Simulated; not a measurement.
# Heavy doping: band filling, gap narrowing, band tails and the effective intrinsic density, step by step

A worked calculation. Computed by a small Python program that keeps every step. Command: `OMP_NUM_THREADS=1 python calculate.py 3028658 3028659 out.jsonl gapnarrow walk`. One thread of a shared host (Intel(R) Xeon(R) Processor @ 2.30GHz), about 0.03 s of CPU time with the checks. Intermediate numbers are printed to about 7 digits and carried at full precision; extremes and crossings named in words are read from the listed rows.

An n-type crystal above its Mott density, with all dopants ionised: n = N_D - N_A, ionised centres N_I = N_D + N_A. Valleys are taken as spherical with mass m_e.

Inputs (values chosen for the exercise, modelled on 4H-SiC): gap E_g = 3.22 eV; electron mass m_e = 0.391 m_0; valleys M_c = 3; hole mass m_h = 2.02 m_0; dielectric constant eps = 9.72; donor density N_D = 1.7e+20 cm^-3; compensation ratio N_A/N_D = 0; temperature T = 300 K.

Conduction band: parabolic.

Constants: a_0 = 0.529177210903 angstrom; Ry = 13.605693123 eV; k_B = 8.617333262e-05 eV/K; hbar^2/(2 m_0) = 3.80998212 eV angstrom^2; e = 1.602176634e-19 C; eps_0 = 8.8541878128e-12 F/m; e^2/(4 pi eps_0) = 14.39964548 eV angstrom.

## Scales

n = N_D (1 - ratio); Ry* = Ry m_e/eps^2, a* = a_0 eps/m_e; r_s = (3/(4 pi n))^(1/3)/a*; k_F = (3 pi^2 n/M_c)^(1/3); Mott density (0.26/a*)^3.

n = 1.70e+20 cm^-3

Ry* = 56.30733 meV

a* = 13.15499 angstrom

r_s = 0.8512625

k_F = 0.1188273 1/angstrom

Mott density = 7.720548e+18 cm^-3

## Band filling

n = M_c (1/(2 pi^2)) (m_e/(hbar^2/2m_0))^(3/2) int sqrt(E) f dE, f = 1/(1 + exp((E - E_F)/k_B T)); trapezoid rule in t = sqrt(E/k_B T), step 0.02 up to 12; E_F by bisection from the band edge. At T = 0, E_F = (hbar^2/2m_0) k_F^2/m_e; dn/dE_F uses f (1 - f)/k_B T in place of f.

E_F above the band edge = 133.3227 meV

E_F at T = 0 = 137.5874 meV

E_F/k_B T = 5.157151

dn/dE_F = 1.790503e+21 cm^-3/eV

## Screening, narrowing and potential fluctuations

Screening: q^2 = (e/(eps eps_0)) dn/dE_F. Exchange lowers the conduction band by (1/pi) k_F e^2/(4 pi eps_0 eps) (T = 0 Hartree-Fock at k_F, taken as a rigid shift). Screening raises the valence band by (q/2) e^2/(4 pi eps_0 eps) (static Coulomb hole). The narrowing is the sum; electron correlation and carrier-ion shifts are left out. Root-mean-square potential of randomly placed ions: V_rms = (e^2/(4 pi eps_0 eps)) sqrt(2 pi N_I/q).

screening length 1/q = 5.477277 angstrom

exchange term = 56.03403 meV

Coulomb-hole term = 135.2355 meV

gap narrowing = 191.2696 meV

V_rms = 113.3137 meV

V_rms is 0.85 of the larger of E_F and k_B T, so band tails matter. Caution: the screening length is well below a*, where static Thomas-Fermi screening overstates the Coulomb hole.

## What optics and devices see

n p/n_i^2 = exp(narrowing/k_B T) x (n/N) exp(-E_F/k_B T), N being the limit of n exp(-E_F/k_B T) far below the edge (taken at E_F = -12 k_B T); apparent narrowing = k_B T ln(n p/n_i^2).

apparent narrowing = 115.4192 meV

log10(n p/n_i^2) = 1.938957

Degeneracy takes back 75.9 meV of the 191.3 meV of narrowing, and the minority density stays above its ideal value n_i^2/n.

## Filling against narrowing

The compensation ratio is held.

Against carrier density (energies in meV):
```
n (cm^-3)       E_F  narrowing  apparent narrowing     V_rms
1.70e+19     6.2814    97.3844             89.0488   49.3233
3.40e+19    32.3350   123.7771            107.3072   61.7735
6.80e+19    65.9790   152.0339            119.8392   79.1936
1.20e+20   103.5033   176.0049            120.9694   98.5857
1.70e+20   133.3227   191.2696            115.4192  113.3137
2.70e+20   184.2586   212.7160             97.8894  136.8126
4.20e+20   249.2225   234.9955             66.6273  164.1326
6.80e+20   345.0993   261.8943             10.1057  200.4023
```

Narrowing grows with exponent 0.22 between the last rows (exchange goes as n^(1/3), the Coulomb hole as n^(1/6) in a degenerate parabolic band) and E_F with 0.68 (2/3 for a parabolic band at T = 0). The apparent narrowing peaks at 121.0 meV near 1.2e20 cm^-3 and then falls, as E_F grows faster than the narrowing. In rows with E_F below 2 k_B T the T = 0 exchange term is overstated. Where V_rms is above half of E_F, band tails blur the edge by more than small net shifts.

Checks made by the program: E_F at low temperature against the T = 0 value (relative difference 2e-04).
